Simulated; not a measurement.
# Changing the temperature T

Model: Schottky barrier with interface states (Cowley-Sze model), image lowering and contact resistance. Computed by a small Python program. Command: `OMP_NUM_THREADS=1 python calculate.py 3011471 3011472 out.jsonl pinning sweep`. One thread of a shared host (Intel(R) Xeon(R) Processor @ 2.30GHz), about 0.02 s of CPU time with the checks.

An n-type semiconductor under a metal. The barrier lies between the Schottky-Mott limit phi_M - chi and the Bardeen limit E_g - E_n, E_n being the neutrality level of the interface states; the space-charge term of the full Cowley-Sze expression is left out.

Inputs (values chosen for the exercise, with gap, mass and screening modelled on GaAs):
```
quantity                                       value         unit
gap E_g                                         1.44           eV
electron affinity chi                           3.95           eV
metal work function phi_M                        5.2           eV
neutrality level E_n above the valence band    0.834           eV
interface-state density D                    6.8e+12  cm^-2 eV^-1
dipole layer thickness delta                     0.3           nm
dipole layer constant eps_i                        1            -
dielectric constant eps_s                       12.8            -
electron mass m_e                             0.0679          m_0
valleys M_c                                        1            -
donor density N                              1.6e+17        cm^-3
reverse bias V_r                                0.61            V
```

Pinning factor from: interface states.

Constants: e = 1.602176634e-19 C; eps_0 = 8.8541878128e-12 F/m; k_B = 8.617333262e-05 eV/K; m_0 = 9.1093837015e-31 kg; k_B = 1.380649e-23 J/K; h = 6.62607015e-34 J s; hbar = 1.054571817e-34 J s.

Method:
- S = 1/(1 + e^2 D delta/(eps_i eps_0)); for D per eV, e^2 D is the number e x D in SI units, with 1 cm^-2 = 1e4 m^-2.
- phi_B = S (phi_M - chi) + (1 - S)(E_g - E_n); the hole barrier is E_g - phi_B.
- N_c = 2 M_c (2 pi m_e k_B T/h^2)^(3/2); xi = E_c - E_F solves N = N_c F_1/2(-xi/k_B T) (bisection; full ionisation).
- F_1/2(eta) = (2/sqrt(pi)) int_0^infinity sqrt(x)/(1 + exp(x - eta)) dx, by the trapezoid rule in t = sqrt(x) with step 0.02 up to t = 12 (for eta < -12 by exp(eta) - exp(2 eta)/2^(3/2)).
- V_bi = phi_B - xi; W = sqrt(2 eps_s eps_0 (V_bi + V_r - k_B T/e)/(e N)); field at the metal E_m = e N W/(eps_s eps_0); image lowering sqrt(e E_m/(4 pi eps_s eps_0)).
- A* = 4 pi e m_e M_c k_B^2/h^3 (a simple valley count); J_s = A* T^2 exp(-phi/k_B T).
- J_0 uses phi_B; the reverse current uses phi_B less the image lowering, times 1 - exp(-V_r/k_B T).
- E_00 = (e hbar/2) sqrt(N/(m_e eps_s eps_0)), E_0 = E_00 coth(E_00/k_B T); scaling form of the contact resistivity rho_c = (k_B/(e A* T)) exp(phi_B/E_0), which is the thermionic result when E_00 << k_B T and keeps only the leading exponential of tunnelling when E_00 >> k_B T; image lowering is left out of it.

One run for each value:
```
temperature T (K)  J_0 (A/cm^2)  contact resistivity rho_c (ohm cm^2)  E_00/k_B T
200                   2.457e-22                             1.165e+18      0.4622
250                   1.021e-16                             2.436e+13      0.3698
300                   6.078e-13                             1.195e+10      0.3081
350                   3.168e-10                             4.246e+07      0.2641
400                   3.582e-08                             5.583e+05      0.2311
450                   1.457e-06                             1.813e+04      0.2054
500                   2.886e-05                             1.127e+03      0.1849
```

Over the rows, J_0 (A/cm^2) rises from 2.46e-22 to 2.89e-5 (exponent d ln y / d ln x 58 between the first rows and 28 between the last); contact resistivity rho_c (ohm cm^2) falls from 1.16e18 to 1130 (exponent d ln y / d ln x -48 between the first rows and -26 between the last); E_00/k_B T falls from 0.462 to 0.185 (exponent d ln y / d ln x about -1.0 throughout). A Richardson plot, ln(J_0/T^2) against 1/(k_B T), has slope -1.0764 eV, minus the barrier.

Caution (rows 200, 250, 300): E_00 = (e hbar/2) sqrt(N/(m_e eps_s eps_0)) is above 0.3 k_B T, so tunnelling through the barrier adds to the thermionic currents, most of all under reverse bias. Caution (rows 200): so small an emission current is nominal: generation, tunnelling and edge leakage set the real one.
